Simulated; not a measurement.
Worked calculation: MOS capacitor with interface traps: C-V stretch-out, conductance peak and subthreshold swing. Computed by a small Python program that keeps every step. Command: `OMP_NUM_THREADS=1 python calculate.py 3007732 3007733 out.jsonl mostraps walk`. One thread of a shared host (Intel(R) Xeon(R) Processor @ 2.30GHz), about 0.01 s of CPU time with the checks. Intermediate numbers are printed to about 6 digits and carried at full precision; extremes and crossings named in words are read from the listed rows.

Energies at the interface are counted from the valence band. psi > 0 means bending towards depletion, so the surface potential is -psi. Boltzmann statistics, full ionisation, no quantum confinement. Traps are neutral when filled up to E_n, with a sharp (zero-temperature) occupation.

Inputs (values chosen for the exercise, modelled on beta-Ga2O3, with an insulator like Al2O3): gap E_g = 4.87 eV; electron mass m_e = 0.291 m_0; valleys M_c = 1; hole mass m_h = 3.12 m_0; dielectric constant eps_s = 10; doping N = 1.1e+17 cm^-3; insulator constant eps_ox = 8.72; insulator thickness t_ox = 28 nm; work-function difference phi_ms = -0.027 V; fixed charge N_f = 5e+11 cm^-2; trap density D_0 = 1.3e+12 cm^-2 eV^-1; neutrality level E_n = 2.4 eV; capture cross-section sigma = 8e-16 cm^2; band bending towards depletion psi = 0.6 V; temperature T = 350 K.

Substrate: n-type. Trap spectrum: flat.

Constants: m_0 = 9.1093837015e-31 kg; k_B = 1.380649e-23 J/K; h = 6.62607015e-34 J s; k_B = 8.617333262e-05 eV/K; eps_0 = 8.8541878128e-12 F/m; e = 1.602176634e-19 C.

## Substrate and insulator

N_c = 2 M_c (2 pi m_e k_B T/h^2)^(3/2) and N_v = 2 (2 pi m_h k_B T/h^2)^(3/2), masses in units of m_0. n_i = sqrt(N_c N_v) exp(-E_g/2 k_B T); E_F = E_g - k_B T ln(N_c/N); phi_B = (k_B T/e) ln(N/n_i); L_D = sqrt(eps_s eps_0 k_B T/(e^2 N)); C_ox = eps_ox eps_0/t_ox.

k_B T = 0.0301607 eV

n_i = 2.54725e-16 cm^-3

bulk E_F = 4.75510 eV

phi_B = 2.26644 V

Debye length L_D = 12.3096 nm

C_ox = 0.275745 microF/cm^2

effective density of states of the majority band = 4.96400e+18 cm^-3

## Charges at the given band bending

With u = psi/k_B T and r = (n_i/N)^2: F = sqrt(exp(-u) + u - 1 + r (exp(u) - u - 1)); Q_s = +sign(u) sqrt(2) eps_s eps_0 (k_B T/e) F/L_D; C_s = (eps_s eps_0/(sqrt(2) L_D)) |1 - exp(-u) + r (exp(u) - 1)|/F; at high frequency, below strong inversion, the terms in r are dropped. D(E) = D_0. E_F at the interface is E_s = E_F - psi; Q_it = -e int from E_n to E_s of D(E) dE; C_it = e D(E_s) (per volt); V_G = phi_ms - psi - (Q_s + Q_it + e N_f)/C_ox.

E_s = 4.15510 eV

Q_s = 0.133357 microC/cm^2

C_s = 0.117013 microF/cm^2

C_s at high frequency = 0.117013 microF/cm^2

D(E_s) = 1.30e+12 cm^-2 eV^-1

Q_it = -0.365558 microC/cm^2

C_it = 0.208283 microF/cm^2

gate voltage V_G = -0.0754322 V

The traps hold negative charge because E_s lies above E_n. Caution: traps deeper than about 24 k_B T and minority carriers reach equilibrium slowly or not at all, so the charges here are limits for very slow sweeps.

## Capacitances, high-low extraction and swing

C_LF = [1/C_ox + 1/(C_s + C_it)]^-1; C_HF = [1/C_ox + 1/C_s(HF)]^-1; high-low estimate D = [(1/C_LF - 1/C_ox)^-1 - (1/C_HF - 1/C_ox)^-1]/e; stretch-out |dV_G/d psi| = 1 + (C_s + C_it)/C_ox; swing factor at this bending (the subthreshold swing when psi lies between phi_B and 2 phi_B) S = ln(10) (k_B T/e)(1 + (C_s(HF) + C_it)/C_ox).

C_LF = 0.149239 microF/cm^2

C_HF = 0.0821518 microF/cm^2

high-low estimate of D = 1.30e+12 cm^-2 eV^-1

stretch-out = 2.17970

swing factor S = 151.375 mV/decade

The traps add 52.46 mV/decade to the swing, whose thermal limit is 69.4; psi is below phi_B, so S is not yet the subthreshold swing of a transistor.

## Conductance peak

v = sqrt(3 k_B T/m) with the majority mass; surface density n_s = N exp(-psi/k_B T); tau = 1/(sigma v n_s); for a continuum of levels G_p/omega = C_it ln(1 + omega^2 tau^2)/(2 omega tau), which peaks at omega tau = 1.98, the frequency 1.98/(2 pi tau); potential fluctuations are left out.

v = 2.33854e+07 cm/s

n_s = 2.52216e+08 cm^-3

trap time constant = 0.211930 s

peak frequency = 1.48694 Hz

peak of G_p/omega = 0.0838071 microF/cm^2

The peak lies below 100 Hz: these traps are too slow for the usual window and need a higher temperature.

## The C-V curve with and without traps

C/C_ox = 1/(1 + C_ox/(C_s + C_it)) at low frequency; without traps C_it = Q_it = 0; the high-frequency column uses C_s(HF) alone.

Along the curve:
```
psi (V)  E_s (eV)   V_G (V)  V_G, no traps (V)  C_LF/C_ox  C_LF/C_ox, no traps  C_HF/C_ox  D (cm^-2 eV^-1)
-0.0754   4.83050   1.92159            0.08572   0.885782             0.874998   0.874998         1.30e+12
0.0151    4.74000   1.39854           -0.36898   0.748649             0.689745   0.689745         1.30e+12
0.2400    4.51510   0.74663           -0.85100   0.592565             0.411430   0.411430         1.30e+12
0.4670    4.28810   0.21821           -1.20796   0.553574             0.326448   0.326448         1.30e+12
0.6930    4.06210  -0.27665           -1.53212   0.534625             0.282361   0.282361         1.30e+12
0.9200    3.83510  -0.75787           -1.84187   0.522657             0.253500   0.253500         1.30e+12
1.1500    3.60510  -1.23522           -2.14549   0.514105             0.232369   0.232369         1.30e+12
1.3700    3.38510  -1.68501           -2.42910   0.507896             0.216757   0.216757         1.30e+12
1.6000    3.15510  -2.14987           -2.72023   0.502739             0.203611   0.203611         1.30e+12
```

The same range of bending takes 4.071 V with traps and 2.806 V without: a stretch-out of 45.1 %. The minimum of C_LF/C_ox among these rows rises from 0.204 to 0.503. Fixed charge shifts both curves rigidly by -0.291 V, while the shift from trap charge keeps one sign here and varies with the bending. Caution: with a gap of more than 50 k_B T deep traps and minority carriers reach equilibrium slowly or not at all, so this curve is a limit for very slow sweeps.

Checks made by the program: C_s against a finite difference of Q_s (relative difference below 1e-10); C_it against a finite difference of Q_it (relative difference below 1e-10).
